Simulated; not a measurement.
# Photoconductance decay in a wafer: bulk and surface recombination modes, and iron detection by pair splitting, step by step

A worked calculation. Computed by a small Python program that keeps every step. Command: `OMP_NUM_THREADS=1 python calculate.py 3112820 3112821 out.jsonl pcd walk`. One thread of a shared host (Intel(R) Xeon(R) Processor @ 2.30GHz), about 0.01 s of CPU time with the checks. Intermediate numbers are printed to about 5 digits and carried at full precision; extremes and crossings named in words are read from the listed rows.

Both faces of the wafer have the same S; injection is low and all coefficients are constant. x runs from -W/2 to W/2.

Inputs (values chosen for the exercise, modelled on p-type silicon):
```
quantity                                   value         unit
thickness W                                  725   micrometre
diffusivity D                               28.1       cm^2/s
bulk lifetime tau_b without iron              65  microsecond
surface recombination velocity S               2         cm/s
absorption coefficient alpha                 230         1/cm
iron density [Fe]                        1.1e+11       1/cm^3
electron cross section of Fe_i           5.6e-15         cm^2
effective electron cross section of FeB  6.6e-16         cm^2
thermal velocity v_th                    1.1e+07         cm/s
boron density N_A                        4.7e+16       1/cm^3
storage temperature T                        300            K
```

Constants: k_B = 8.617333262e-05 eV/K.

## Newton steps for the first mode

h = S W/(2 D). Solve f(b) = b sin b - h cos b = 0 from b = (pi/2) sqrt(h/(h + pi^2/4)), with f'(b) = (1 + h) sin b + b cos b; four steps.

h = 0.0025801

Steps:
```
step         b  residual f(b)
0     0.050768    -4.7788e-07
1     0.050773     2.2103e-11
2     0.050773              0
3     0.050773              0
4     0.050773              0
```

## Decay rates of the even modes

Even modes cos(a x) obey b tan b = S W/(2 D) with b = a W/2, odd modes sin(a x) obey -b cot b = S W/(2 D); each decays at the rate 1/tau_b + D a^2.

The first four even modes: b, surface rate and decay time:
```
n     b_n  surface rate D a^2 (1/s)  decay time (microsecond)
0  0.0508                5.5125e+01                    64.768
1  3.1424                2.1116e+05                     4.414
2  6.2836                8.4432e+05                     1.163
3  9.4251                1.8996e+06                     0.522
```

## Effective lifetime

tau_eff is the decay time of the first mode. The surface time is 1/(D a^2) of that mode; shortcuts for it are W/(2 S), W^2/(pi^2 D) and their sum, whose error is sum/surface time - 1.

tau_eff = 64.768 microsecond

surface time = 18141 microsecond

W/(2 S) = 18125 microsecond

W^2/(pi^2 D) = 18.953 microsecond

error of the sum = 0.018533 %

tau_eff/tau_b = 0.99643

The surfaces are slow against diffusion, so W/(2 S) is the larger part. tau_eff is within 0.36 % of tau_b.

## Weights of the modes

Light from one face makes n(x, 0) proportional to exp(-alpha (x + W/2)). Only even modes carry the thickness average: weight c_n = [sin b/b] int n cos(a x) dx / (int cos^2(a x) dx x mean n), with int exp(-alpha (x + W/2)) cos(a x) dx = [alpha cos b (1 - E) + a sin b (1 + E)]/(alpha^2 + a^2), E = exp(-alpha W), and int cos^2 = W/2 + sin(2 b)/(2 a).

weights c_0 to c_5: 0.99941  0.00046  0.00008  0.00003  0.00001  0.00000

## The decay curve

Mean density = sum_n c_n exp(-t/tau_n) over 60 modes; the local decay time is -1/(d ln n/dt).

Decay:
```
t / (W^2/(pi^2 D))  t (microsecond)  mean density/start  local decay time (microsecond)
0.02                          0.379             0.99408                          64.030
0.05                          0.948             0.98531                          64.267
0.10                          1.895             0.97091                          64.433
0.20                          3.791             0.94280                          64.574
0.50                          9.476             0.86343                          64.713
1.00                         18.953             0.74587                          64.761
2.00                         37.905             0.55664                          64.768
```

The local decay time goes from 64.0 to 64.8 microsecond against tau_eff = 64.8. Higher modes matter little here.

## Iron from pair splitting

Low-injection rates add: 1/tau = 1/tau_eff + v_th sigma [Fe], with sigma of FeB before and of Fe_i after the pairs are split; [Fe] = C (1/tau_after - 1/tau_before), C = 1/(v_th (sigma_i - sigma_FeB)); a 1 % change needs about [Fe] = 0.01 C/tau_eff. The value for FeB is an effective one that includes re-emission from its level.

lifetime with pairs = 61.583 microsecond

lifetime after splitting = 45.013 microsecond

factor C = 1.8403e+13 microsecond/cm^3

drop of the lifetime = 26.906 %

[Fe] for a 1 % change at this tau_eff = 2.8413e+09 1/cm^3

The other recombination paths cancel in the difference of rates, but they set how large the change is: 27 % is easy to see.

## Pairs form again

Association time tau_a = 5.7e5 (T/N_A) exp(0.66 eV/(k_B T)) s with T in K and N_A in 1/cm^3 (an empirical form); the unpaired share is exp(-t/tau_a).

tau_a = 7.4175 min

time until 5 % have paired = 22.828 s

time until 99 % have paired = 0.56932 h

Checks made by the program: Newton steps against bracketing (relative difference below 1e-10); sum of 400 weights (relative difference below 1e-10).
